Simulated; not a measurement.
# From acoustic rate back to carrier energy E

Model: scattering rates of a carrier in a spherical band by Fermi's golden rule. Computed by a small Python program. Command: `OMP_NUM_THREADS=1 python calculate.py 3030899 3030900 out.jsonl scatter inv`. One thread of a shared host (Intel(R) Xeon(R) Processor @ 2.30GHz), about 0.01 s of CPU time with the checks.

For isotropic or elastic processes the rate listed is the momentum relaxation rate; for polar optical scattering the out-scattering rate W and the momentum rate W (1 - (k'/k) <cos>) differ. Transfer to upper valleys is left out, so total rates above their minima (about 0.3 eV in GaAs) are too low.

Inputs (values chosen for the exercise, modelled on GaN): effective mass m = 0.193 m_0; density rho = 6150 kg/m^3; sound velocity v_l = 7790 m/s; acoustic deformation potential D_A = 8.2 eV; temperature T = 300 K.

Crystal: polar. Band: parabolic. Impurity formula: Conwell-Weisskopf. Further scattering: alloy.

Constants: k_B = 1.380649e-23 J/K; e = 1.602176634e-19 C; hbar = 1.054571817e-34 J s; m_0 = 9.1093837015e-31 kg.

Method. Parabolic band: E = hbar^2 k^2/(2 m), speed v = hbar k/m, states per spin, volume and energy g(E) = m k/(2 pi^2 hbar^2). Masses are multiplied by m_0 and all formulas are in SI units. Acoustic deformation potential (elastic, equipartition, absorption and emission together): 1/tau = 2 pi k_B T D_A^2 g(E)/(hbar rho v_l^2).

Task: A run gave the result below. Find the carrier energy E, known to lie between 14 and 38 meV.

acoustic rate = 2.878687e+11 1/s

Result:

Each step takes the trial c = (a f_b - b f_a)/(f_b - f_a), f being the result less the target and a, b, c the logarithms of the listed values; c replaces end b, the old b replaces a if the sign of f changed, and otherwise f_a is halved.

Scan of the range:
```
carrier energy E (meV)  acoustic rate (1/s)
14.0                            2.43418e+11
16.5                            2.64259e+11
19.5                            2.87280e+11
23.1                            3.12676e+11
27.2                            3.39291e+11
32.2                            3.69161e+11
38.0                            4.01033e+11
```

False position (Illinois rule, in the logarithm of the input) inside the bracket:
```
step    end a    end b    trial  acoustic rate (1/s)
1     19.5000  23.1000  19.5767          2.87845e+11
2     23.1000  19.5767  19.5799          2.87868e+11
3     23.1000  19.5799  19.5801          2.87870e+11
4     19.5799  19.5801  19.5800          2.87869e+11
```

Acoustic rate rises at every point of a 13-point scan of the range (every second point is shown), so one value fits; it is bracketed by 19.5 and 23.1. The scan shows a pure power law with exponent 0.5000, so scaling from any one row also gives the answer directly. Answer: carrier energy E = 19.58 meV.
